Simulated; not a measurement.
# Inputs raised by 2 %, one at a time

Model: scattering rates of a carrier in a spherical band by Fermi's golden rule. Computed by a small Python program. Command: `OMP_NUM_THREADS=1 python calculate.py 3018420 3018421 out.jsonl scatter sens`. One thread of a shared host (Intel(R) Xeon(R) Processor @ 2.30GHz), about 0.02 s of CPU time with the checks.

For isotropic or elastic processes the rate listed is the momentum relaxation rate; for polar optical scattering the out-scattering rate W and the momentum rate W (1 - (k'/k) <cos>) differ. Transfer to upper valleys is left out, so total rates above their minima (about 0.3 eV in GaAs) are too low.

Inputs (values chosen for the exercise, modelled on 4H-SiC):
```
quantity                               value    unit
effective mass m                       0.367     m_0
non-parabolicity alpha                  0.33    1/eV
static permittivity eps_s                9.7       -
high-frequency permittivity eps_inf      6.5       -
density rho                             3210  kg/m^3
sound velocity v_l                     13300     m/s
acoustic deformation potential D_A        11      eV
optical phonon energy hbar w             120     meV
piezoelectric coupling K               0.015       -
ionised impurity density N_I         3.8e+16  1/cm^3
temperature T                            500       K
carrier energy E                         240     meV
neutral impurity density N_n         5.6e+15  1/cm^3
```

Crystal: polar. Band: Kane. Impurity formula: Brooks-Herring. Further scattering: neutral impurities.

Constants: k_B = 8.617333262e-05 eV/K; eps_0 = 8.8541878128e-12 F/m; k_B = 1.380649e-23 J/K; e = 1.602176634e-19 C; hbar = 1.054571817e-34 J s; m_0 = 9.1093837015e-31 kg; hbar = 6.582119569e-16 eV s.

Method:
- Phonon occupation N_q = 1/(exp(hbar w/(k_B T)) - 1).
- Debye screening by free carriers of density N_I: L_s = sqrt(eps_s eps_0 k_B T/(e^2 N_I)).
- Kane band: hbar^2 k^2/(2 m) = E (1 + alpha E), speed v = hbar k/(m (1 + 2 alpha E)), states per spin, volume and energy g(E) = m k (1 + 2 alpha E)/(2 pi^2 hbar^2); overlap factors are set to 1. Masses are multiplied by m_0 and all formulas are in SI units.
- Acoustic deformation potential (elastic, equipartition, absorption and emission together): 1/tau = 2 pi k_B T D_A^2 g(E)/(hbar rho v_l^2).
- Singly charged impurities, momentum relaxation: 1/tau = N_I e^4 m (1 + 2 alpha E) Phi/(8 pi (eps_s eps_0)^2 hbar^3 k^3), with alpha = 0 for a parabolic band.
- Brooks-Herring: Phi = ln(1 + b) - b/(1 + b), b = 4 k^2 L_s^2.
- Polar optical, unscreened: W = e^2 w (1/eps_inf - 1/eps_s) m (1 + 2 alpha E') ln|(k + k')/(k - k')| / (4 pi eps_0 hbar^2 k), times N_q for absorption (E' = E + hbar w) and N_q + 1 for emission (E' = E - hbar w > 0), with alpha = 0 for a parabolic band; mean cosine of the angle <cos> = (k^2 + k'^2)/(2 k k') - 1/ln|(k + k')/(k - k')|.
- Momentum rate of a polar process: W (1 - (k'/k) <cos>).
- Piezoelectric (elastic, unscreened, momentum relaxation): 1/tau = e^2 K^2 k_B T m (1 + 2 alpha E)/(2 pi eps_s eps_0 hbar^3 k), with alpha = 0 for a parabolic band.
- Neutral impurities (Erginsoy): 1/tau = 20 N_n a_B hbar/m, a_B = 4 pi eps_s eps_0 hbar^2/(m e^2).
- Rates add: 1/tau_m is the sum, and the mean free path is v tau_m.

Runs; columns: (1) input moved; (2) from; (3) to; (4) acoustic rate (1/s); (5) ionised-impurity rate (1/s); (6) momentum relaxation time tau_m (fs); (7) mean free path (nm):
```
(1)                                        (2)      (3)         (4)         (5)     (6)     (7)
base run                                     -        -  6.2692e+12  8.7265e+10  16.214  6.9739
effective mass m (m_0)                   0.367  0.37434  6.4582e+12  8.6627e+10  16.023  6.8237
non-parabolicity alpha (1/eV)             0.33   0.3366  6.2910e+12  8.7328e+10  16.199  6.9536
static permittivity eps_s                  9.7    9.894  6.2692e+12  8.4092e+10  15.656  6.7339
high-frequency permittivity eps_inf        6.5     6.63  6.2692e+12  8.7265e+10  17.126  7.3662
acoustic deformation potential D_A (eV)     11    11.22  6.5225e+12  8.7265e+10  16.148  6.9454
carrier energy E (meV)                     240    244.8  6.3536e+12  8.4990e+10  16.235  7.0386
piezoelectric coupling K                 0.015   0.0153  6.2692e+12  8.7265e+10  16.214  6.9739
```

Exponents ln(y'/y) / ln(x'/x):
```
input                                acoustic rate  ionised-impurity rate  momentum relaxation time tau_m  mean free path
effective mass m                             1.500                 -0.371                          -0.599          -1.099
non-parabolicity alpha                       0.175                  0.036                          -0.047          -0.148
static permittivity eps_s                    0.000                 -1.871                          -1.768          -1.768
high-frequency permittivity eps_inf          0.000                  0.000                           2.763           2.763
acoustic deformation potential D_A           2.000                  0.000                          -0.207          -0.207
carrier energy E                             0.675                 -1.334                           0.067           0.466
piezoelectric coupling K                     0.000                  0.000                          -0.001          -0.001
```

Among the inputs moved here: acoustic rate answers most in size to acoustic deformation potential D_A (exponent +2.000), next to effective mass m (+1.500); its exponent is below 0.0005 for static permittivity eps_s, high-frequency permittivity eps_inf, piezoelectric coupling K. Its exponent +1.500 in effective mass m: g(E) scales as m^(3/2). Its exponent +2.000 in acoustic deformation potential D_A: the rate goes as the square of the matrix element. Ionised-impurity rate answers most in size to static permittivity eps_s (exponent -1.871), next to carrier energy E (-1.334); its exponent is below 0.0005 for high-frequency permittivity eps_inf, acoustic deformation potential D_A, piezoelectric coupling K. momentum relaxation time tau_m answers most in size to high-frequency permittivity eps_inf (exponent +2.763), next to static permittivity eps_s (-1.768). Mean free path answers most in size to high-frequency permittivity eps_inf (exponent +2.763), next to static permittivity eps_s (-1.768).

Caution (all rows): Erginsoy's formula holds for k a_B below about 0.5 and for dopants that stay neutral, which means low temperature; elsewhere it is only a rough constant rate.
